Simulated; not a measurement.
# Leakage through a gate insulator: direct, Fowler-Nordheim, trap-assisted and Poole-Frenkel currents, step by step

A worked calculation. Computed by a small Python program that keeps every step. Command: `OMP_NUM_THREADS=1 python calculate.py 3011468 3011469 out.jsonl oxideleak walk`. One thread of a shared host (Intel(R) Xeon(R) Processor @ 2.30GHz), about 0.01 s of CPU time with the checks. Intermediate numbers are printed to about 7 digits and carried at full precision; extremes and crossings named in words are read from the listed rows.

Electrons enter from the cathode Fermi level at x = 0; the conduction band of the insulator lies phi_b - e F x above it, F = V/t. WKB exponents use a parabolic band with mass m.

Inputs (values chosen for the exercise, with an insulator like SiO2): thickness t = 7.9 nm; barrier phi_b = 3.07 eV; tunnelling mass m = 0.46 m_0; static constant eps_ox = 3.83; optical constant eps_opt = 2.11; voltage across the insulator V = 3.9 V; trap depth phi_t = 1.7 eV; trap density N_t = 1.6e+17 cm^-3; attempt rate nu_0 = 4e+13 1/s; activation of capture E_a = 0.26 eV; temperature T = 400 K.

Constants: hbar^2/(2 m_0) = 3.80998212 eV angstrom^2; e = 1.602176634e-19 C; hbar = 1.054571817e-34 J s; k_B = 8.617333262e-05 eV/K; eps_0 = 8.8541878128e-12 F/m.

## Field and tunnelling without traps

For a level a distance phi(x) below the band, the WKB exponent is 2 int kappa dx with kappa = sqrt(m phi/(hbar^2/2m_0)); for a linear barrier from phi_1 down to phi_2 = max(phi_1 - e F d, 0) it is G = (4/3) sqrt(m/(hbar^2/2m_0)) (phi_1^(3/2) - phi_2^(3/2))/(e F). J_tun = e^3 F^2/(16 pi^2 hbar m phi_b) x exp(-G) / [1 - sqrt(phi_2/phi_b)]^2 with the free-electron mass in the cathode (m in m_0), phi_2 = max(phi_b - e V, 0): direct tunnelling for e V < phi_b, Fowler-Nordheim above. Image forces, back-flow and the limit on supply are left out, so J_tun is overstated below about 0.5 V. Equivalent oxide thickness = 3.9 t/eps_ox.

field F = 4.936709 MV/cm

equivalent oxide thickness = 8.044386 nm

WKB exponent G = 50.48080

tunnelling current J_tun = 3.172274e-15 A/cm^2

The barrier is a triangle 6.22 nm long: Fowler-Nordheim tunnelling.

## One trap at several depths

A trap at depth x lies phi_t below the band. Capture: tunnel at the cathode Fermi level from 0 to x (G_in from phi_1 = phi_b), rate nu_0 exp(-G_in - E_c/k_B T) with E_c = E_a + max(phi_b - phi_t - e F x, 0), the last term being the height of the trap above the cathode Fermi level. Emission: tunnel from the trap level to the anode (G_out from phi_1 = phi_t over t - x), rate nu_0 exp(-G_out - E_a/k_B T). Re-emission to the cathode follows from detailed balance, rate_back = rate_in exp(dE/k_B T) with dE = phi_b - phi_t - e F x. Each trap passes R = rate_in rate_out/(rate_in + rate_back + rate_out) electrons per second; filling from the anode is left out. Depths: t times 0.08, 0.2, 0.32, 0.44, 0.56, 0.68, 0.8 and 0.92, rounded to 0.01 nm.

Rates:
```
x (nm)      G_in     G_out  E_c (eV)  rate in (1/s)  rate back (1/s)  rate out (1/s)       R (1/s)
0.63     7.47340  20.80138  1.318987   5.468852e-07     1.203786e+07    1.960115e+01  8.904872e-13
1.58    17.95920  20.80138  0.850000   1.238652e-05     3.362190e+02    1.960115e+01  6.823395e-07
2.53    27.41927  20.80138  0.381013   7.824813e-04     2.619186e-02    1.960115e+01  7.814060e-04
3.48    35.72727  20.80138  0.260000   6.457245e-06     2.665380e-10    1.960115e+01  6.457243e-06
4.42    42.62809  20.80138  0.260000   6.502190e-09     3.819363e-19    1.960115e+01  6.502190e-09
5.37    47.93561  17.95887  0.260000   3.221311e-11     2.333370e-27    3.363314e+02  3.221311e-11
6.32    50.48080  12.52004  0.260000   2.527384e-12     2.257572e-34    7.741412e+04  2.527384e-12
7.27    50.48080   5.43873  0.260000   2.527384e-12     2.783948e-40    9.208634e+07  2.527384e-12
```

The most effective of these traps sits at 2.53 nm, 32 % of the way; where rate back exceeds rate out, re-emission drains the trap, and elsewhere the slower forward step limits R; here capture limits, and the best depth is where the trap level drops to the cathode Fermi level.

## Trap-assisted current

J_TAT = e N_t int_0^t R dx by the midpoint rule on 400 intervals; the most effective depth is the midpoint with the largest R, rounded to 0.01 nm.

trap-assisted current J_TAT = 2.160158e-12 A/cm^2

most effective depth = 2.77 nm

## Poole-Frenkel bound

Poole-Frenkel emission over the lowered barrier of a charged trap: lowering sqrt(e F/(pi eps_opt eps_0)); J_PF = e N_t^(2/3) nu_0 exp(-(phi_t - lowering)/k_B T), one sheet of traps emitting with supply unlimited (an upper bound).

barrier lowering = 1.160870 eV

Poole-Frenkel bound J_PF = 0.3043962 A/cm^2

Caution: the film is too thin for the Poole-Frenkel picture (the lowering is a large part of the whole drop, or the traps are further apart than the film is thick), so J_PF is only nominal.

## Total without and with traps

J = J_tun + J_TAT (the Poole-Frenkel bound is not added); the ratio J/J_tun is the excess that stress-made traps add.

total current J = 2.163330e-12 A/cm^2

J/J_tun = 681.9493

## Against voltage

The formulas are those given above.

Currents:
```
V (V)  F (MV/cm)  J_tun (A/cm^2)  J_TAT (A/cm^2)  best depth (nm)
0.95     1.20253    2.442707e-31    9.546658e-29             3.27
1.92     2.43038    2.038589e-27    1.522288e-22             3.15
2.88     3.64557    1.510068e-22    1.460967e-16             3.74
3.85     4.87342    1.604877e-15    1.502303e-12             2.81
4.82     6.10127    7.411572e-11    4.649786e-10             2.24
5.79     7.32911    1.002271e-07    2.207428e-08             1.87
6.75     8.54430    1.715742e-05    3.419253e-07             1.61
7.72     9.77215    8.762927e-04    2.745310e-06             1.41
8.69    11.00000    1.912996e-02    1.391346e-05             1.25
```

The larger current changes between 4.82 and 5.79 V (to J_tun). Over the range J_tun grows by 28.9 decades and J_TAT by 23.2. The highest rows may lie beyond breakdown.

## Against thickness at fixed field

The formulas are those given above.

Currents:
```
t (nm)     V (V)  J_tun (A/cm^2)  J_TAT (A/cm^2)
1.2     0.592405    2.408353e+03    2.258881e-15
1.6     0.789873    1.791050e+01    9.204520e-15
2.2     1.086076    2.020571e-02    9.810815e-14
3.0     1.481013    5.874042e-06    2.077654e-12
4.0     1.974684    9.194633e-10    2.182410e-12
5.5     2.715190    5.291949e-14    2.157994e-12
7.5     3.702532    3.172274e-15    2.155677e-12
10.0    4.936709    3.172274e-15    2.154536e-12
```

Between the first rows J_tun falls by 5.32 decades per nm. From t = phi_b/(e F) = 6.22 nm it stops changing, since a triangular barrier does not feel the thickness. J_TAT overtakes J_tun between 4 and 5.5 nm.

Checks made by the program: the WKB exponent by quadrature (relative difference 2e-08); the integral with twice the points (relative difference 2e-03).
